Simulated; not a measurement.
Worked calculation: transient enhanced diffusion after implantation: plus-n interstitials, dissolving clusters and loss to the surface. Computed by a small Python program that keeps every step. Command: `OMP_NUM_THREADS=1 python calculate.py 3012658 3012659 out.jsonl ted walk`. One thread of a shared host (Intel(R) Xeon(R) Processor @ 2.30GHz), about 0.01 s of CPU time with the checks. Intermediate numbers are printed to about 6 digits and carried at full precision; extremes and crossings named in words are read from the listed rows.

The implant leaves n Q interstitials in clusters at depth R_p. While clusters last they hold the free interstitials at a supersaturation S = C_I/C_I*; interstitials drain to the surface, and the part f_I of the dopant diffusion that uses interstitials speeds up in proportion to S.

Inputs (values chosen for the exercise, modelled on boron in silicon):
```
quantity                                        value      unit
dopant prefactor D0                             0.956    cm^2/s
dopant activation energy E                       3.47        eV
interstitial share f_I of the diffusion          0.95         -
prefactor of D_I C_I*                         1.7e+26  1/(cm s)
activation energy of D_I C_I*                    4.92        eV
prefactor S0 of the supersaturation           8.1e-05         -
energy E_S of the supersaturation                1.64        eV
implant dose Q                                4.9e+13    1/cm^2
interstitials kept per ion n                        1         -
depth of the damage R_p                            86        nm
surface recombination length L_s                    9        nm
starting width of the dopant profile sigma_0      6.7        nm
anneal (peak) temperature T                       850         C
hold time t                                       110         s
```

Anneal: isothermal.

Constants: k_B = 8.617333262e-05 eV/K.

## Rates at the anneal temperature

D* = D0 exp(-E/(k_B T)); D_I C_I* = P0 exp(-E_I/(k_B T)); S = 1 + S0 exp(E_S/(k_B T)); flux to the surface J = D_I C_I* (S - 1)/(R_p + L_s); D/D* = f_I S + (1 - f_I)/S, taking vacancies as depleted to 1/S. 1 nm = 1e-7 cm. Temperatures in kelvin are T(C) + 273.15.

equilibrium diffusivity D* = 2.57002e-16 cm^2/s

D_I C_I* = 14240.2 1/(cm s)

supersaturation S = 1852.24

flux J = 2.77494e+12 1/(cm^2 s)

enhancement D/D* = 1759.63

## Duration and total effect at this temperature

The clusters last tau = n Q/J. If they dissolve fully at this T, the extra budget is (D/D* - 1) D* tau.

duration tau = 17.6580 s

extra budget if complete = 7.98093e-12 cm^2

For f_I S well above 1 this is f_I n Q (R_p + L_s) D*/(D_I C_I*) = 7.98e-12 cm^2, which does not depend on S.

## The anneal

Isothermal: T is constant for the time t. Integrate dN/dt = -J while N > 0 from N = n Q, and d(Dt)/dt = D* (D/D*) while N > 0, D* afterwards; sigma^2 = sigma_0^2 + 2 (Dt).

budget (Dt) with the transient = 8.00920e-12 cm^2

budget without it = 2.82703e-14 cm^2

share of interstitials left = 0

final width sigma = 40.5799 nm

width without the transient = 7.10943 nm

The clusters are gone before the end. The budget is 283 times the equilibrium one. Caution: a constant S is a simplification: real clusters ripen, so S falls during the anneal; extrinsic diffusion, dopant clustering and the effect of the surface on the dopant profile are ignored.

## Complete anneals at different temperatures

Each row is isothermal and lasts just tau = n Q/J; total budget D* (D/D*) tau, equilibrium part D* tau; sigma^2 = sigma_0^2 + 2 (Dt).

Removing all clusters:
```
T (C)        S      tau (s)  total budget (cm^2)  equilibrium part (cm^2)  sigma (nm)
700    25222.2  3.27754e+03          8.03476e-11              3.35325e-15     126.943
750     9699.6  4.84659e+02          3.45168e-11              3.74586e-15      83.356
800     4077.9  8.56403e+01          1.60442e-11              4.14149e-15      57.041
850     1852.2  1.76580e+01          7.98547e-12              4.53815e-15      40.521
900      900.1  4.16541e+00          4.21933e-12              4.93419e-15      29.812
950      464.3  1.10575e+00          2.34998e-12              5.32821e-15      22.691
1000     252.4  3.25763e-01          1.37157e-12              5.71909e-15      17.866
1050     143.9  1.05259e-01          8.34875e-13              6.10588e-15      14.556
1100      85.7  3.69270e-02          5.27948e-13              6.48783e-15      12.267
```

tau falls by a factor 89000 from the first row to the last, with an activation energy near E_I - E_S = 3.28 eV. The total budget goes from 8.03e-11 to 5.28e-13 cm^2: a hotter anneal gives less diffusion, as D*/(D_I C_I*) falls with an energy E_I - E = 1.45 eV. This is why damage is removed hot and fast.

Checks made by the program: budget against direct integration (relative difference below 1e-10).
